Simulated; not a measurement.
Inside a calculation. Model: Ellingham lines: oxide stability, oxygen pressures, gas ratios and reactions at interfaces. Computed by a small Python program that keeps every step. Command: `OMP_NUM_THREADS=1 python calculate.py 3031303 3031304 out.jsonl elling walk`. One thread of a shared host (Intel(R) Xeon(R) Processor @ 2.30GHz), about 0.01 s of CPU time with the checks. Intermediate numbers are printed to about 6 digits and carried at full precision; extremes and crossings named in words are read from the listed rows.

dG = dH - T dS with constant dH and dS, pure solids at unit activity unless said otherwise, pressures in bar. The gas reaction is 2 CO + O2 -> 2 CO2. Melting, changes of phase, lower oxides and carbides, which would bend or add lines, are left out.

Inputs (values chosen for the exercise, modelled on MgO (oxide 1) and HfO2 (oxide 2)):
```
quantity,value,unit
dH of oxide 1,-1214,kJ/mol O2
dS of oxide 1,-210,J/(mol K)
dH of oxide 2,-1138,kJ/mol O2
dS of oxide 2,-196,J/(mol K)
dH of the gas reaction,-565,kJ/mol O2
dS of the gas reaction,-174,J/(mol K)
"metal atoms per O2 in oxide 1, n",2,-
activity of metal 1 in an alloy,0.0014,-
temperature T,1250,K
"gas ratio supplied, reducing over oxidising",0.23,-
dH of 2 C + O2 -> 2 CO,-223,kJ/mol O2
dS of 2 C + O2 -> 2 CO,175,J/(mol K)
```

Reactions per mole of O2: 2 Mg + O2 -> oxide 1; Hf + O2 -> oxide 2. Gas buffer: CO/CO2.

Constants: R = 8.314462618 J/(mol K).

## Free energies and dissociation pressures

dG = dH - T dS; metal and oxide coexist at log10 p(O2) = dG/(R T ln 10).

dG of oxide 1 = -951.5 kJ/mol O2

dG of oxide 2 = -893 kJ/mol O2

log10 p(O2) of oxide 1 = -39.7602

log10 p(O2) of oxide 2 = -37.3157

Oxide 1 lies lower, so its metal takes oxygen from the other oxide. Such pressures are far below any vacuum and are set only by buffers.

## Displacement at an interface

Metal 2 + oxide 1 -> metal 1 + oxide 2 has dG_x = dG_2 - dG_1 per mole of O2 moved. With metal 1 dissolved at activity a the reaction gains n R T ln a; it is at equilibrium for log10 a* = -dG_x/(n R T ln 10). The lines cross at T_x = (dH_2 - dH_1)/(dS_2 - dS_1).

dG_x, pure metals = 58.5 kJ/mol O2

dG_x at the activity a = -78.0917 kJ/mol O2

log10 a* = -1.22227

Crossing temperature T_x: none between 300 and 2500 K

Oxide 1 is stable against metal 2, which can dissolve metal 1 only up to the activity 10^-1.2: at the given lower activity some oxide 1 is reduced. Compounds of the two metals and mixed oxides are left out and can change the verdict.

## The gas buffer

log10 p(O2) of the gas = dG_gas/(R T ln 10) - 2 log10(ratio); an oxide is in equilibrium with the ratio log10 r* = (dG_gas - dG_oxide)/(2 R T ln 10).

dG of the gas reaction = -347.5 kJ/mol O2

log10 p(O2) of the gas = -13.2444

log10 r* of oxide 1 = 12.6196

log10 r* of oxide 2 = 11.3974

The gas oxidises both metals. The window for selective oxidation is 1.22 decades of the ratio wide.

## Temperature at which the supplied gas reduces oxide 1; reduction by carbon

With r* the gas ratio in equilibrium with oxide 1 (a higher ratio reduces it), r* = ratio at T_r = (dH_gas - dH_1)/(dS_gas - dS_1 + 2 R ln ratio), given only if between 300 and 2500 K. Carbon reduces oxide 1 at 1 bar of CO above T_C = (dH_C - dH_1)/(dS_C - dS_1); log10 p(CO) at T = (dG_1 - dG_C)/(2 R T ln 10).

T_r: none between 300 and 2500 K

T_C = 2574.03 K

log10 p(CO) = -10.6504

The CO line falls with T because the reaction makes gas, while oxide lines rise, so they cross. Pumping CO down to 1e-6 bar lowers T_C to 1612 K. Caution: T_C lies far above the range where constant dH and dS hold.

## The diagram

dG = dH - T dS for each reaction; the gas line is dG_gas - 2 R T ln(ratio), that is R T ln p(O2) of the supplied gas; the ratio in equilibrium with an oxide is log10 r* = (dG_gas - dG_oxide)/(2 R T ln 10).

Lines (kJ/mol O2):
```
T (K),oxide 1,oxide 2,supplied gas,log10 r* 1,log10 r* 2
500,-1109.0,-1040.0,-465.780,32.9594,29.3553
650,-1077.5,-1010.6,-436.015,25.1364,22.4484
800,-1046.0,-981.2,-406.249,20.2471,18.1316
950,-1014.5,-951.8,-376.483,16.9017,15.1780
1100,-983.0,-922.4,-346.717,14.4687,13.0299
1250,-951.5,-893.0,-316.951,12.6196,11.3974
1400,-920.0,-863.6,-287.185,11.1668,10.1147
1600,-878.0,-824.4,-247.497,9.6534,8.7785
```

Oxide 1 is stable in the supplied gas at all these T. Oxide 2 is stable in the supplied gas at all these T. The gap of log10 r* between the oxides goes from 3.6 to 0.9 decades: it is the difference in dG over 2 R T ln 10. Caution: where the gas line lies below dH_C - T dS_C, the line of 2 C + O2 -> 2 CO, as it does in the colder rows at least, a gas at 1 bar of CO would drop soot.

Checks made by the program: the equilibrium ratio against the equilibrium constant of the reduction (relative difference below 1e-10).
